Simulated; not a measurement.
Heavy doping: band filling, gap narrowing, band tails and the effective intrinsic density: one step, computed by a small program.

An n-type crystal above its Mott density, with all dopants ionised: n = N_D - N_A, ionised centres N_I = N_D + N_A. Valleys are taken as spherical with mass m_e.

Question. Screening, narrowing and potential fluctuations. Screening: q^2 = (e/(eps eps_0)) dn/dE_F. Exchange lowers the conduction band by (1/pi) k_F e^2/(4 pi eps_0 eps) (T = 0 Hartree-Fock at k_F, taken as a rigid shift). Screening raises the valence band by (q/2) e^2/(4 pi eps_0 eps) (static Coulomb hole). The narrowing is the sum; electron correlation and carrier-ion shifts are left out. Root-mean-square potential of randomly placed ions: V_rms = (e^2/(4 pi eps_0 eps)) sqrt(2 pi N_I/q).

Inputs (values chosen for the exercise, modelled on InP):
```
quantity                      value   unit
gap E_g                        1.35     eV
valleys M_c                       1      -
dielectric constant eps        12.9      -
donor density N_D           1.9e+19  cm^-3
compensation ratio N_A/N_D      0.1      -
temperature T                   300      K
```

Conduction band: parabolic.

n = 1.71e+19 cm^-3

dn/dE_F = 8.134553e+19 cm^-3/eV

Constants: e = 1.602176634e-19 C; eps_0 = 8.8541878128e-12 F/m; e^2/(4 pi eps_0) = 14.39964548 eV angstrom; k_B = 8.617333262e-05 eV/K.

Give: screening length 1/q; exchange term; Coulomb-hole term; gap narrowing; V_rms.

Answer.

screening length 1/q = 29.604 angstrom

exchange term = 28.319 meV

Coulomb-hole term = 18.853 meV

gap narrowing = 47.173 meV

V_rms = 69.598 meV

Caution: the screening length is well below a*, where static Thomas-Fermi screening overstates the Coulomb hole. Caution: E_F exceeds a tenth of the gap, so the parabolic band overstates it, by tens of per cent once E_F nears E_g; higher valleys may fill as well.

Timing: the run behind this took 0.01 s (wall time) on one thread of Intel Xeon at 2.3 GHz. The host was shared with other jobs, which can slow a run.
